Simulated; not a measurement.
Gas equilibrium in the Si-H-Cl system over solid silicon: deposition, etching and selectivity: one step, computed by a small program.

Ideal gas over pure silicon; species H2, HCl, SiCl4, SiHCl3, SiH2Cl2, SiCl2; Cl2 and SiH4 are negligible. Pressures in bar.

Question. Deposition or etching. (Si/Cl) in equilibrium = sum of silicon species/(sum c p). Yield = 1 - (Si/Cl)eq/(Si/Cl)feed: positive for deposition, negative for etching. The feed is at the boundary when y_s/(Cl per H2) equals the equilibrium ratio.

Inputs (values chosen for the exercise, modelled on the Si-H-Cl system): temperature T = 1060 K.

Silicon source: SiCl4.

partial pressures (bar): H2 0.9501158, HCl 0.01060061, SiCl4 0.009924868, SiHCl3 0.02691595, SiH2Cl2 0.002079071, SiCl2 3.636870e-04

Si/Cl in the feed = 0.25

Give: Si/Cl in equilibrium; equilibrium yield; share of chlorine as HCl.

Answer.

Si/Cl in equilibrium = 0.2890

equilibrium yield = -0.1560

share of chlorine as HCl = 0.07798

The gas can hold 16 % more silicon than it brings: it etches. Caution: at this temperature surface kinetics limit the rate, and the equilibrium yield only bounds the size of the real one.

Time and hardware: the run behind this took 0.2 s (wall time) on one thread of Intel Xeon at 2.3 GHz. The host was shared with other jobs, which can slow a run.
